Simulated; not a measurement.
Inside a calculation. Model: transient enhanced diffusion after implantation: plus-n interstitials, dissolving clusters and loss to the surface. Computed by a small Python program that keeps every step. Command: `OMP_NUM_THREADS=1 python calculate.py 3023224 3023225 out.jsonl ted walk`. One thread of a shared host (Intel(R) Xeon(R) Processor @ 2.30GHz), about 0.01 s of CPU time with the checks. Intermediate numbers are printed to about 7 digits and carried at full precision; extremes and crossings named in words are read from the listed rows.

The implant leaves n Q interstitials in clusters at depth R_p. While clusters last they hold the free interstitials at a supersaturation S = C_I/C_I*; interstitials drain to the surface, and the part f_I of the dopant diffusion that uses interstitials speeds up in proportion to S.

Inputs (values chosen for the exercise, modelled on phosphorus in silicon):

| quantity | value | unit |
|---|---|---|
| dopant prefactor D0 | 4.97 | cm^2/s |
| dopant activation energy E | 3.67 | eV |
| interstitial share f_I of the diffusion | 1 | - |
| prefactor of D_I C_I* | 2e+26 | 1/(cm s) |
| activation energy of D_I C_I* | 4.93 | eV |
| prefactor S0 of the supersaturation | 3.3e-05 | - |
| energy E_S of the supersaturation | 1.54 | eV |
| implant dose Q | 9.6e+13 | 1/cm^2 |
| interstitials kept per ion n | 1 | - |
| depth of the damage R_p | 41 | nm |
| surface recombination length L_s | 21 | nm |
| starting width of the dopant profile sigma_0 | 4.9 | nm |
| anneal (peak) temperature T | 1100 | C |
| hold time t | 14 | s |

Anneal: isothermal.

Constants: k_B = 8.617333262e-05 eV/K.

## Rates at the anneal temperature

D* = D0 exp(-E/(k_B T)); D_I C_I* = P0 exp(-E_I/(k_B T)); S = 1 + S0 exp(E_S/(k_B T)); flux to the surface J = D_I C_I* (S - 1)/(R_p + L_s); D/D* = f_I S + (1 - f_I)/S, taking vacancies as depleted to 1/S. 1 nm = 1e-7 cm. Temperatures in kelvin are T(C) + 273.15.

equilibrium diffusivity D* = 1.685029e-13 cm^2/s

D_I C_I* = 1.609865e+08 1/(cm s)

supersaturation S = 15.81393

flux J = 3.846520e+14 1/(cm^2 s)

enhancement D/D* = 15.81393

## Duration and total effect at this temperature

The clusters last tau = n Q/J. If they dissolve fully at this T, the extra budget is (D/D* - 1) D* tau.

duration tau = 0.2495763 s

extra budget if complete = 6.229896e-13 cm^2

For f_I S well above 1 this is f_I n Q (R_p + L_s) D*/(D_I C_I*) = 6.23e-13 cm^2, which does not depend on S.

## The anneal

Isothermal: T is constant for the time t. Integrate dN/dt = -J while N > 0 from N = n Q, and d(Dt)/dt = D* (D/D*) while N > 0, D* afterwards; sigma^2 = sigma_0^2 + 2 (Dt).

budget (Dt) with the transient = 2.982030e-12 cm^2

budget without it = 2.359040e-12 cm^2

share of interstitials left = 0

final width sigma = 24.90815 nm

width without the transient = 22.26697 nm

The clusters are gone before the end. The budget is 1.26 times the equilibrium one. Caution: a constant S is a simplification: real clusters ripen, so S falls during the anneal; extrinsic diffusion, dopant clustering and the effect of the surface on the dopant profile are ignored.

## Complete anneals at different temperatures

Each row is isothermal and lasts just tau = n Q/J; total budget D* (D/D*) tau, equilibrium part D* tau; sigma^2 = sigma_0^2 + 2 (Dt).

Removing all clusters:

| T (C) | S | tau (s) | total budget (cm^2) | equilibrium part (cm^2) | sigma (nm) |
|---|---|---|---|---|---|
| 700 | 3119.256 | 3.246025e+04 | 4.959685e-11 | 1.590022e-14 | 99.71650 |
| 750 | 1272.056 | 4.501962e+03 | 2.381071e-11 | 1.871829e-14 | 69.18201 |
| 800 | 564.294 | 7.505828e+02 | 1.224706e-11 | 2.170331e-14 | 49.73350 |
| 850 | 269.395 | 1.467794e+02 | 6.690421e-12 | 2.483502e-14 | 36.90656 |
| 900 | 137.225 | 3.298713e+01 | 3.855192e-12 | 2.809397e-14 | 28.19660 |
| 950 | 74.083 | 8.375835e+00 | 2.330793e-12 | 3.146181e-14 | 22.13975 |
| 1000 | 42.174 | 2.368487e+00 | 1.472770e-12 | 3.492145e-14 | 17.84836 |
| 1050 | 25.225 | 7.368386e-01 | 9.700667e-13 | 3.845710e-14 | 14.76561 |
| 1100 | 15.814 | 2.495763e-01 | 6.650440e-13 | 4.205432e-14 | 12.53071 |

tau falls by a factor 130000 from the first row to the last, with an activation energy near E_I - E_S = 3.39 eV. The total budget goes from 4.96e-11 to 6.65e-13 cm^2: a hotter anneal gives less diffusion, as D*/(D_I C_I*) falls with an energy E_I - E = 1.26 eV. This is why damage is removed hot and fast.

Checks made by the program: budget against direct integration (relative difference below 1e-10).
